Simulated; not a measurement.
Worked calculation: formation energy of a charged point defect from supercell energies. Computed by a small Python program that keeps every step. Command: `OMP_NUM_THREADS=1 python calculate.py 3010798 3010799 out.jsonl formation walk`. One thread of a shared host (Intel(R) Xeon(R) Processor @ 2.30GHz), about 0.01 s of CPU time with the checks. Intermediate numbers are printed to about 6 digits and carried at full precision; extremes and crossings named in words are read from the listed rows.

The host is a compound AB. Making the defect adds n_A = 0, n_B = -1, n_X = 1 atoms to the cell. All total energies are inputs. E_F is counted from the valence-band maximum (VBM); x = 0 is A-rich and x = 1 B-rich growth.

Inputs (values chosen for the exercise, with gap and screening modelled on GaP): gap E_g = 2.27 eV; E_VBM of the host cell = 4.11 eV; potential alignment dV = 0.091 eV; dielectric constant eps = 10.7; cell length L = 12.6 angstrom; mu_B of the pure element = -6.74 eV; formation enthalpy dH of AB = -1.87 eV; growth condition x = 0.23; Fermi level E_F = 0.737 eV; temperature T = 1200 K; site density N_s = 1.9e+22 cm^-3; mu_X of the pure element = -6.623 eV; formation enthalpy of AX = -0.17 eV.

Defect: impurity X on a B site. Supercell lattice: fcc.

charge states q: [3, 2, 1, 0]

E(defect, q) - E(host), in the order of q (eV): [-14.192, -8.587, -3.03, 2.564]

Constants: e^2/(4 pi eps_0) = 14.39964548 eV angstrom; k_B = 8.617333262e-05 eV/K.

## Chemical potentials

dmu_A = x dH and dmu_B = (1 - x) dH, so that dmu_A + dmu_B = dH; mu = mu(element) + dmu. The impurity is held at its solubility limit: dmu_X = min(0, dH(AX) - dmu_A). The reservoir term is sum n_i mu_i.

dmu_A = -0.4301 eV

dmu_B = -1.4399 eV

dmu_X = 0 eV

sum n_i mu_i = 1.5569 eV

Here the pure element X, not the compound, caps mu_X.

## Image-charge corrections

Image-charge correction of a point charge in a neutralising background: E_corr = q^2 alpha e^2/(4 pi eps_0) / (2 eps L), alpha = 2.888282 for a fcc array with L the cube root of the volume.

E_corr (eV): (q=+3) 1.38819, (q=+2) 0.61697, (q=+1) 0.15424, (q=0) 0.00000

Caution: the largest image-charge correction in these energies, q^2 alpha e^2/(8 pi eps_0 eps L) with alpha = 2.888282, exceeds a quarter of the gap; the point-charge term alone is then a rough estimate, usually too large for a charge that is spread out.

## Formation energies at E_F = 0

E_f(q, E_F) = [E(defect, q) - E(host)] - sum n_i mu_i + q (E_VBM + dV + E_F) + E_corr(q).

E_f(q, 0) (eV): (q=+3) -1.75771, (q=+2) -1.12493, (q=+1) -0.23166, (q=0) 1.00710

Caution: E_f at E_F = 0 is negative for at least one charge state, so in equilibrium E_F cannot reach the valence-band maximum.

## Transition levels and the lower envelope

eps(q/q') = [E_f(q', 0) - E_f(q, 0)]/(q - q'). U of state q is eps(q/q-1) - eps(q+1/q). The stable state at each E_F is the lowest line E_f(q, 0) + q E_F.

One-electron levels above the VBM (eV):
```
level     energy  U of the state between this level and the next
(+3/+2)  0.63278                                        0.260487
(+2/+1)  0.89327                                        0.345487
(+1/0)   1.23876                                               -
```

Stable states:
```
q   from E_F (eV)  to E_F (eV)
+3        0.00000      0.63278
+2        0.63278      0.89327
+1        0.89327      1.23876
0         1.23876      2.27000
```

Stable in the gap, from the VBM up: +3, +2, +1, 0.

## The first and the last level

eps(q/q-1) = E_f(q - 1, 0) - E_f(q, 0).

level (+3/+2) = 0.632782 eV

level (+1/0) = 1.23876 eV

## Concentrations at the given E_F and T

E_f(q, E_F) = E_f(q, 0) + q E_F. c_q = N_s exp(-E_f(q, E_F)/k_B T), with all degeneracy factors one and no vibrational entropy.

Charge states:
```
q   E_f (eV)  c_q (cm^-3)        share
+3   0.45329  2.37143e+20  2.29945e-01
+2   0.34907  6.49690e+20  6.29969e-01
+1   0.50534  1.43352e+20  1.39001e-01
0    1.00710  1.11975e+18  1.08576e-03
```

lowest formation energy = 0.349074 eV

total concentration = 1.03130e+21 cm^-3

mean charge = 2.08877 e

State +2 holds 63.0 % of the defects. Caution: more than 1 % of the sites are defective, beyond the dilute limit.

## Fermi level and growth conditions

Each entry is the lowest E_f over q.

Lowest formation energy (eV):
```
E_F (eV)  stable q  A-rich, x = 0   x = 0.5  B-rich, x = 1
0.000           +3       -2.01781  -1.25281       -0.31781
0.284           +3       -1.16581  -0.40081        0.53419
0.568           +3       -0.31381   0.45119        1.38619
0.851           +2        0.31697   1.08197        2.01697
1.135           +1        0.64324   1.40824        2.34324
1.419            0        0.74700   1.51200        2.44700
1.703            0        0.74700   1.51200        2.44700
1.986            0        0.74700   1.51200        2.44700
2.270            0        0.74700   1.51200        2.44700
```

Going from A-rich to B-rich growth shifts every line by +1.700 eV and moves no transition level. The slope of the envelope is the stable charge, so E_f is highest in the rows from E_F = 1.42 to 2.27 eV, where the neutral state is stable: the defect forms most easily in p-type material. Under A-rich growth E_f turns negative for part of the gap, so in equilibrium E_F cannot enter that part. Under B-rich growth E_f turns negative for part of the gap, so in equilibrium E_F cannot enter that part.

## What the corrections do to the levels

Levels eps(q/q-1) with the terms q dV and E_corr left out or kept.

Levels above the VBM (eV):
```
level      raw  with alignment  with image charge  with both
(+3/+2)  1.495           1.404            0.72378    0.63278
(+2/+1)  1.447           1.356            0.98427    0.89327
(+1/0)   1.484           1.393            1.32976    1.23876
```

Alignment moves every level by -dV = -0.091 eV. The image term moves eps(q/q-1) by (1 - 2q) E_corr(1): (+3/+2) by -0.771, (+2/+1) by -0.463, (+1/0) by -0.154 eV, donor levels down and acceptor levels up. It adds 2 E_corr(1) = 0.308 eV to every U, which turns an apparent negative U of the raw energies into a positive one.

Checks made by the program: envelope against a direct minimum on a grid (relative difference below 1e-10).
